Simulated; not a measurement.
# Changing the activity of metal 1 in an alloy

Model: Ellingham lines: oxide stability, oxygen pressures, gas ratios and reactions at interfaces. Computed by a small Python program. Command: `OMP_NUM_THREADS=1 python calculate.py 3026103 3026104 out.jsonl elling sweep`. One thread of a shared host (Intel(R) Xeon(R) Processor @ 2.30GHz), about 0.01 s of CPU time with the checks.

dG = dH - T dS with constant dH and dS, pure solids at unit activity unless said otherwise, pressures in bar. The gas reaction is 2 H2 + O2 -> 2 H2O. Melting, changes of phase, lower oxides and carbides, which would bend or add lines, are left out.

Inputs (values chosen for the exercise, modelled on CoO (oxide 1) and SiO2 (oxide 2)):
```
quantity                           value       unit
dH of oxide 1                     -470.8  kJ/mol O2
dS of oxide 1                       -144  J/(mol K)
dH of oxide 2                     -899.4  kJ/mol O2
dS of oxide 2                       -177  J/(mol K)
metal atoms per O2 in oxide 1, n       2          -
temperature T                       1225          K
```

Reactions per mole of O2: 2 Co + O2 -> oxide 1; Si + O2 -> oxide 2.

Constants: R = 8.314462618 J/(mol K).

Method. dG = dH - T dS; metal and oxide coexist at log10 p(O2) = dG/(R T ln 10). Metal 2 + oxide 1 -> metal 1 + oxide 2 has dG_x = dG_2 - dG_1 per mole of O2 moved. With metal 1 dissolved at activity a the reaction gains n R T ln a; it is at equilibrium for log10 a* = -dG_x/(n R T ln 10). The lines cross at T_x = (dH_2 - dH_1)/(dS_2 - dS_1).

One run for each value:
```
activity of metal 1 in an alloy  dG_x at the activity a (kJ/mol O2)  dG_x, pure metals (kJ/mol O2)
1.00e-08                                                    -763.41                       -388.175
1.00e-07                                                    -716.51                       -388.175
1.00e-06                                                    -669.60                       -388.175
1.00e-05                                                    -622.70                       -388.175
1.00e-04                                                    -575.79                       -388.175
1.00e-03                                                    -528.89                       -388.175
1.00e-02                                                    -481.98                       -388.175
1.00e-01                                                    -435.08                       -388.175
1.00e+00                                                    -388.18                       -388.175
```

Describe and explain the trends.

Over the rows, dG_x at the activity a (kJ/mol O2) rises from -763 to -388; dG_x, pure metals (kJ/mol O2) does not change. dG_x falls by n R T ln 10 = 46.90 kJ for each decade of dilution; it is negative already for the pure metal.

Extremes, crossings and ranges named in words are read from the listed rows.
